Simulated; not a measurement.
Inside a calculation. Model: interdiffusion of a quantum well during annealing: blurred potential and shift of the confined levels. Computed by a small Python program that keeps every step. Command: `OMP_NUM_THREADS=1 python calculate.py 3018937 3018938 out.jsonl qwi walk`. One thread of a shared host (Intel(R) Xeon(R) Processor @ 2.30GHz), about 0.06 s of CPU time with the checks. Intermediate numbers are printed to about 5 digits and carried at full precision; extremes and crossings named in words are read from the listed rows.

A square well of width w is blurred by Fick diffusion with a constant coefficient; band offsets are linear in composition, masses are uniform, and strain and excitons are ignored.

Inputs (values chosen for the exercise, modelled on GaAs in AlGaAs): well width w = 11 nm; electron mass m_e = 0.0649 m_0; hole mass m_h = 0.383 m_0; conduction offset V_c = 0.23 eV; valence offset V_v = 0.16 eV; prefactor D0 = 15 cm^2/s; activation energy E = 3.9 eV; anneal temperature T = 940 C; anneal time t = 60 s.

Constants: k_B = 8.617333262e-05 eV/K; hbar^2/(2 m_0) = 3.80998212 eV angstrom^2.

## Diffusion length

D = D0 exp(-E/(k_B T)); L = sqrt(D t); share of well material at the centre erf(w/(4L)); 1 nm = 1e-7 cm. Temperatures in kelvin are T(C) + 273.15.

diffusivity D = 9.4266e-16 cm^2/s

diffusion length L = 2.3782 nm

ratio L/w = 0.21620

share at the centre = 0.89801

## Levels before the anneal

Square well, ground state: take the lowest root of k tan(k w/2) = kappa, k^2 = E/c, kappa^2 = (V - E)/c, c = hbar^2/(2m) with hbar^2/(2 m_0) in eV angstrom^2.

electron level before the anneal = 28.472 meV

hole level before the anneal = 6.1966 meV

Caution: the well mass is used in the barriers too; a heavier barrier mass would lower these levels.

## Levels after the anneal

With L = sqrt(D t) and the share at the centre erf(w/(4L)). After the anneal: V(z) = V {1 - (1/2)[erf((w/2 - z)/(2L)) + erf((w/2 + z)/(2L))]}, energies counted from the original well bottom. Finite differences on 3000 points over |z| < w/2 + 6L + 25 nm; shifts are taken against the same grid with cell-averaged square steps. Rise of the bottom = V (1 - share at the centre). Overlap = |<electron|hole>|^2.

shift of the electron level = 38.096 meV

shift of the hole level = 25.366 meV

blue shift of the transition = 63.462 meV

rise of the gap at the centre = 39.776 meV

overlap = 0.9315

The centre has taken up barrier material, which carries much of the shift.

## Shift against diffusion length

First-order estimate for small L: the shift is 2 L^2 V |d(psi^2)/dz| at an edge, with psi the normalised square-well state: psi^2 = cos^2(k z)/(w/2 + 1/kappa) inside, so |d(psi^2)/dz| = k sin(k w)/(w/2 + 1/kappa).

Shifts (meV):
```
L/w   L (nm)  share at the centre  electron     hole      sum  first-order sum
0.02    0.22                    1     0.418    0.208    0.625          0.68476
0.04    0.44                    1     1.582    0.763    2.344           2.7391
0.07    0.77              1.00000      4.58    2.216    6.796           8.3884
0.1      1.1              0.99959      9.05    4.592   13.643           17.119
0.15    1.65              0.98158    19.721   11.394   31.115           38.518
0.2      2.2              0.92290    33.383   21.633   55.016           68.476
0.3      3.3              0.76141    61.709   44.605  106.314           154.07
0.45    4.95              0.56794    94.284   71.276   165.56           346.66
0.7      7.7              0.38649   125.989   96.698  222.688           838.84
1         11              0.27633   146.131  112.468  258.599           1711.9
```

The sum grows as L^1.91 between the first rows (L^2, linear in time, in first order) and as L^0.42 between the last, as it bends towards the limit V_c + V_v less the original levels, 355.3 meV. The first-order form is off by +10 % in the first row and +25 % at L/w = 0.1; it needs L well below the decay length 1/kappa. At L/w = 0.2 the electron level has moved by the larger share of its offset (13.5 % for the hole, 14.5 % for the electron).

Checks made by the program: finite differences against the square-well equation (relative difference 4e-06).
